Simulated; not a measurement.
# Which input was changed?

Model: photoconductance decay in a wafer: bulk and surface recombination modes, and iron detection by pair splitting. Computed by a small Python program. Command: `OMP_NUM_THREADS=1 python calculate.py 3110458 3110459 out.jsonl pcd which`. One thread of a shared host (Intel(R) Xeon(R) Processor @ 2.30GHz), about 0.2 s of CPU time with the checks.

Both faces of the wafer have the same S; injection is low and all coefficients are constant. x runs from -W/2 to W/2.

Inputs (values chosen for the exercise, modelled on p-type silicon):
```
quantity,value,unit
thickness W,725,micrometre
diffusivity D,22.3,cm^2/s
bulk lifetime tau_b without iron,51,microsecond
surface recombination velocity S,1000,cm/s
iron density [Fe],6.9e+11,1/cm^3
electron cross section of Fe_i,3.5e-15,cm^2
effective electron cross section of FeB,3.1e-16,cm^2
thermal velocity v_th,1.1e+07,cm/s
```

Method:
- Even modes cos(a x) obey b tan b = S W/(2 D) with b = a W/2, odd modes sin(a x) obey -b cot b = S W/(2 D); each decays at the rate 1/tau_b + D a^2.
- tau_eff is the decay time of the first mode. The surface time is 1/(D a^2) of that mode; shortcuts for it are W/(2 S), W^2/(pi^2 D) and their sum, whose error is sum/surface time - 1.
- Low-injection rates add: 1/tau = 1/tau_eff + v_th sigma [Fe], with sigma of FeB before and of Fe_i after the pairs are split; [Fe] = C (1/tau_after - 1/tau_before), C = 1/(v_th (sigma_i - sigma_FeB)); a 1 % change needs about [Fe] = 0.01 C/tau_eff. The value for FeB is an effective one that includes re-emission from its level.

Question. One of these inputs alone was changed, within the range given: diffusivity D (11.15 to 44.6); iron density [Fe] (3.45e+11 to 1.38e+12); electron cross section of Fe_i (1.75e-15 to 7e-15); effective electron cross section of FeB (1.55e-16 to 6.2e-16). Which one, and to what value?

Results:
```
run,surface time (microsecond),tau_eff (microsecond),lifetime after splitting (microsecond)
before,57.38346,27.00187,15.72340
after,53.89090,26.20281,15.44906
```

Answer.

Each candidate set to reproduce surface time, and what it then gives:
```
candidate,range searched,value needed,tau_eff (microsecond),lifetime after splitting (microsecond)
diffusivity D (cm^2/s),11.15 to 44.6,26.50,26.203,15.449
iron density [Fe] (1/cm^3),3.45e+11 to 1.38e+12,no effect,-,-
electron cross section of Fe_i (cm^2),1.75e-15 to 7e-15,no effect,-,-
effective electron cross section of FeB (cm^2),1.55e-16 to 6.2e-16,no effect,-,-
```

Only diffusivity D fits every result: it went from 22.3 to 26.5 cm^2/s. No other candidate reaches the first result within its range.
